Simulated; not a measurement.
Changing the reverse bias V_r: Schottky barrier with interface states (Cowley-Sze model), image lowering and contact resistance. Computed by a small Python program. Command: `OMP_NUM_THREADS=1 python calculate.py 3001452 3001453 out.jsonl pinning sweep`. One thread of a shared host (Intel(R) Xeon(R) Processor @ 2.30GHz), about 0.02 s of CPU time with the checks.

An n-type semiconductor under a metal. The barrier lies between the Schottky-Mott limit phi_M - chi and the Bardeen limit E_g - E_n, E_n being the neutrality level of the interface states; the space-charge term of the full Cowley-Sze expression is left out.

Inputs (values chosen for the exercise, with gap, mass and screening modelled on InP): gap E_g = 1.38 eV; electron affinity chi = 4.29 eV; metal work function phi_M = 5.41 eV; neutrality level E_n above the valence band = 0.309 eV; optical dielectric constant eps_opt = 9.79; dielectric constant eps_s = 12.1; electron mass m_e = 0.0793 m_0; valleys M_c = 1; donor density N = 4.3e+15 cm^-3; temperature T = 300 K.

Pinning factor from: Moench relation.

Constants: k_B = 8.617333262e-05 eV/K; m_0 = 9.1093837015e-31 kg; k_B = 1.380649e-23 J/K; h = 6.62607015e-34 J s; eps_0 = 8.8541878128e-12 F/m; e = 1.602176634e-19 C.

Method:
- S = 1/(1 + 0.1 (eps_opt - 1)^2), an empirical relation for metal-induced gap states.
- phi_B = S (phi_M - chi) + (1 - S)(E_g - E_n); the hole barrier is E_g - phi_B.
- N_c = 2 M_c (2 pi m_e k_B T/h^2)^(3/2); xi = E_c - E_F solves N = N_c F_1/2(-xi/k_B T) (bisection; full ionisation).
- F_1/2(eta) = (2/sqrt(pi)) int_0^infinity sqrt(x)/(1 + exp(x - eta)) dx, by the trapezoid rule in t = sqrt(x) with step 0.02 up to t = 12 (for eta < -12 by exp(eta) - exp(2 eta)/2^(3/2)).
- V_bi = phi_B - xi; W = sqrt(2 eps_s eps_0 (V_bi + V_r - k_B T/e)/(e N)); field at the metal E_m = e N W/(eps_s eps_0); image lowering sqrt(e E_m/(4 pi eps_s eps_0)).
- A* = 4 pi e m_e M_c k_B^2/h^3 (a simple valley count); J_s = A* T^2 exp(-phi/k_B T).
- J_0 uses phi_B; the reverse current uses phi_B less the image lowering, times 1 - exp(-V_r/k_B T).

One run for each value; columns: (1) reverse bias V_r (V); (2) depletion width W (nm); (3) image lowering (eV); (4) thermionic reverse current (A/cm^2); (5) field E_m (V/cm):
```
(1)       (2)       (3)         (4)         (5)
0.20    591.5  0.021276  1.6003e-12  3.8037e+04
0.41    644.4  0.022206  1.6597e-12  4.1435e+04
0.84    740.9  0.023811  1.7660e-12  4.7643e+04
1.70    903.5  0.026296  1.9442e-12  5.8103e+04
3.50   1173.1  0.029963  2.2404e-12  7.5438e+04
7.20   1589.7  0.034878  2.7097e-12  1.0222e+05
15.00  2225.5  0.041269  3.4695e-12  1.4311e+05
30.00  3101.3  0.048717  4.6280e-12  1.9943e+05
```

Describe and explain the trends.

Over the rows, depletion width W (nm) rises from 592 to 3100 (exponent d ln y / d ln x 0.12 between the first rows and 0.48 between the last); image lowering (eV) rises from 0.0213 to 0.0487 (exponent d ln y / d ln x 0.060 between the first rows and 0.24 between the last); thermionic reverse current (A/cm^2) rises from 1.60e-12 to 4.63e-12 (exponent d ln y / d ln x 0.051 between the first rows and 0.42 between the last). At the high end the exponent of depletion width W is 0.48, close to 0.50: W goes as sqrt(V_bi + V_r). At the high end the exponent of image lowering is 0.24, close to 0.25: the lowering goes as (V_bi + V_r)^(1/4).
